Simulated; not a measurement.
Low-temperature mobility of a two-dimensional electron gas with static screening: one step, computed by a small program. Command: `OMP_NUM_THREADS=1 python calculate.py 3005167 3005168 out.jsonl twodeg walk`. One thread of a shared host (Intel(R) Xeon(R) Processor @ 2.30GHz), about 0.01 s of CPU time with the checks.

One subband is filled, the gas is degenerate and scatters at the Fermi circle; one permittivity serves on both sides of the interface. All formulas are in SI units, masses times m_0. Piezoelectric and polar phonons are left out, and n_s is taken as set by a gate, independent of N_i.

Task: Remote charges. Form factors with u = q/b: screening G(q) = [1 + 9u/8 + 3u^2/8]/(1 + u)^3, remote charge P(q) = exp(-q d)/(1 + u)^3. Dielectric function eps(q) = 1 + q_TF G(q)/q, with q = 2 k_F sin(theta/2). Remote charges: <|U|^2> = N_i [e^2 P(q)/(2 eps eps_0 q)]^2. 1/tau_t = (m/(pi hbar^3)) int_0^pi (1 - cos theta) <|U|^2>/eps(q)^2 dtheta; the quantum rate 1/tau_q drops the factor (1 - cos theta); 200 Gauss-Legendre points in s with theta = pi s^2, s from 0 to 1; mu = e tau_t/m.

Inputs (values chosen for the exercise, modelled on a GaN heterojunction):
```
quantity,value,unit
in-plane mass m,0.198,m_0
permittivity eps,9.71,-
roughness height Delta,0.59,nm
correlation length Lambda,5.1,nm
remote charge density N_i,3.2e+11,1/cm^2
distance d of the charges from the interface,4.9,nm
temperature T,77,K
```

Wave function: Fang-Howard. Roughness spectrum: exponential.

k_F = 0.2141664 1/nm

b = 0.5485619 1/nm

q_TF = 0.7706813 1/nm

effective field F = 0.07528766 MV/cm

Constants: m_0 = 9.1093837015e-31 kg; hbar = 1.054571817e-34 J s; e = 1.602176634e-19 C; eps_0 = 8.8541878128e-12 F/m.

Give: tau_t, charges; tau_q, charges; remote-charge mobility; tau_t/tau_q, charges.

Result:

tau_t, charges = 7.5106 ps

tau_q, charges = 0.60581 ps

remote-charge mobility = 66716 cm^2/(V s)

tau_t/tau_q, charges = 12.398

Caution: k_B T exceeds a quarter of E_F, so scattering at the Fermi circle alone and zero-temperature screening are rough.
